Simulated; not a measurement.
Worked calculation: scattering rates of a carrier in a spherical band by Fermi's golden rule. Computed by a small Python program that keeps every step. Command: `OMP_NUM_THREADS=1 python calculate.py 3012587 3012588 out.jsonl scatter walk`. One thread of a shared host (Intel(R) Xeon(R) Processor @ 2.30GHz), about 0.01 s of CPU time with the checks. Intermediate numbers are printed to about 7 digits and carried at full precision; extremes and crossings named in words are read from the listed rows.

For isotropic or elastic processes the rate listed is the momentum relaxation rate; for polar optical scattering the out-scattering rate W and the momentum rate W (1 - (k'/k) <cos>) differ. Transfer to upper valleys is left out, so total rates above their minima (about 0.3 eV in GaAs) are too low.

Inputs (values chosen for the exercise, modelled on ZnO): effective mass m = 0.271 m_0; static permittivity eps_s = 8.1; high-frequency permittivity eps_inf = 3.7; density rho = 5610 kg/m^3; sound velocity v_l = 6650 m/s; acoustic deformation potential D_A = 8 eV; optical phonon energy hbar w = 72 meV; piezoelectric coupling K = 0.18; ionised impurity density N_I = 1.8e+17 1/cm^3; temperature T = 250 K; carrier energy E = 14 meV; neutral impurity density N_n = 2.1e+15 1/cm^3.

Crystal: polar. Band: parabolic. Impurity formula: Brooks-Herring. Further scattering: neutral impurities.

Constants: m_0 = 9.1093837015e-31 kg; e = 1.602176634e-19 C; hbar = 1.054571817e-34 J s; k_B = 8.617333262e-05 eV/K; eps_0 = 8.8541878128e-12 F/m; k_B = 1.380649e-23 J/K; hbar = 6.582119569e-16 eV s.

## The band at energy E

Parabolic band: E = hbar^2 k^2/(2 m), speed v = hbar k/m, states per spin, volume and energy g(E) = m k/(2 pi^2 hbar^2). Masses are multiplied by m_0 and all formulas are in SI units.

wave number k = 0.3155638 1/nm

speed v = 134804.7 m/s

g(E) = 5.685567e+19 1/(eV cm^3)

## Phonon occupation and screening length

Phonon occupation N_q = 1/(exp(hbar w/(k_B T)) - 1). Debye screening by free carriers of density N_I: L_s = sqrt(eps_s eps_0 k_B T/(e^2 N_I)).

N_q = 0.03665893

screening length L_s = 7.319508 nm

Above the threshold emission is favoured over absorption by (N_q + 1)/N_q = exp(hbar w/k_B T) = 28.3, apart from the density of final states.

## Acoustic phonons

Acoustic deformation potential (elastic, equipartition, absorption and emission together): 1/tau = 2 pi k_B T D_A^2 g(E)/(hbar rho v_l^2).

acoustic rate = 4.832646e+11 1/s

## Polar optical phonons

Polar optical, unscreened: W = e^2 w (1/eps_inf - 1/eps_s) m (1 + 2 alpha E') ln|(k + k')/(k - k')| / (4 pi eps_0 hbar^2 k), times N_q for absorption (E' = E + hbar w) and N_q + 1 for emission (E' = E - hbar w > 0), with alpha = 0 for a parabolic band; mean cosine of the angle <cos> = (k^2 + k'^2)/(2 k k') - 1/ln|(k + k')/(k - k')|. Momentum rate of a polar process: W (1 - (k'/k) <cos>).

Polar optical processes at E:
```
process                  W (1/s)      <cos>  momentum rate (1/s)
optical absorption  8.174378e+12  0.2721801         2.660003e+12
optical emission               0  0.0000000                    0
```

E lies below hbar w, so emission is forbidden. The 1/q^2 coupling favours forward scattering: for absorption <cos> = 0.27 and the momentum rate is 0.33 times W.

## Ionised impurities

Singly charged impurities, momentum relaxation: 1/tau = N_I e^4 m (1 + 2 alpha E) Phi/(8 pi (eps_s eps_0)^2 hbar^3 k^3), with alpha = 0 for a parabolic band. Brooks-Herring: Phi = ln(1 + b) - b/(1 + b), b = 4 k^2 L_s^2.

b = 21.34018

ionised-impurity rate = 1.322043e+13 1/s

Caution: k times the effective Bohr radius is below 1, so the Born approximation behind the Brooks-Herring rate is rough.

## All rates at E

Piezoelectric (elastic, unscreened, momentum relaxation): 1/tau = e^2 K^2 k_B T m (1 + 2 alpha E)/(2 pi eps_s eps_0 hbar^3 k), with alpha = 0 for a parabolic band. Neutral impurities (Erginsoy): 1/tau = 20 N_n a_B hbar/m, a_B = 4 pi eps_s eps_0 hbar^2/(m e^2). Rates add: 1/tau_m is the sum, and the mean free path is v tau_m.

Momentum relaxation rates:
```
process               rate (1/s)  share (%)
acoustic            4.832646e+11   2.341242
optical absorption  2.660003e+12   12.88675
optical emission               0          0
piezoelectric       4.249307e+12   20.58635
ionised impurity    1.322043e+13   64.04818
neutral impurity    2.837815e+10  0.1374818
```

momentum relaxation time tau_m = 48.44637 fs

mean free path = 6.530799 nm

The largest rate is ionised impurity (64 %), then piezoelectric (21 %). Caution: hbar/tau is more than half the carrier energy, so the golden rule and a sharp energy lose their meaning. Caution: Erginsoy's formula holds for k a_B below about 0.5 and for dopants that stay neutral, which means low temperature; elsewhere it is only a rough constant rate.

## Rates against energy

The formulas are those given above.

Momentum relaxation rates (1e12/s) and the total time:
```
E (meV)  acoustic  optical absorption  optical emission  piezoelectric  ionised impurity  neutral impurity  tau_m (fs)
7.2      0.346567            2.728646           0.00000       5.925375          26.10057        0.02837815     28.4661
18.0     0.547971            2.622344           0.00000       3.747536          10.04520        0.02837815     58.8532
36.0     0.774947            2.473156           0.00000       2.649908           4.53243        0.02837815     95.6131
65.0     1.041304            2.283703           0.00000       1.972084           2.22137        0.02837815    132.5059
79.0     1.147981            2.208141          65.67518       1.788828           1.74568        0.02837815     13.7752
110.0    1.354620            2.066647          99.18833       1.515953           1.15355        0.02837815      9.4960
160.0    1.633733            1.890250          93.58200       1.256962           0.71659        0.02837815     10.0900
250.0    2.042166            1.666816          76.67543       1.005570           0.40300        0.02837815     12.2217
430.0    2.678275            1.393283          57.06893       0.766740           0.19816        0.02837815     16.0943
720.0    3.465670            1.148352          42.59205       0.592538           0.10002        0.02837815     20.8651
```

The largest rate is ionised impurity from 7.20 to 36.0, optical absorption at 65.0, optical emission from 79.0 to 720 meV. Crossing hbar w = 72 meV opens emission: tau_m goes from 133 to 13.8 fs between the two rows around it. The impurity rate goes between the last rows as E^-1.33, against the E^(-3/2) of unscreened Rutherford scattering; the acoustic rate follows g(E) and grows by a factor 10.0 over the table. At 7.2, 18, 79, 110 meV hbar/tau exceeds E/2, so the golden rule loses its meaning there. Erginsoy's formula holds for k a_B below about 0.5 and for dopants that stay neutral, which means low temperature; elsewhere it is only a rough constant rate.

Checks made by the program: mean cosine against numerical integration over the angle (relative difference below 1e-10); Brooks-Herring rate against the angular integral of the screened Coulomb matrix element (relative difference below 1e-10).
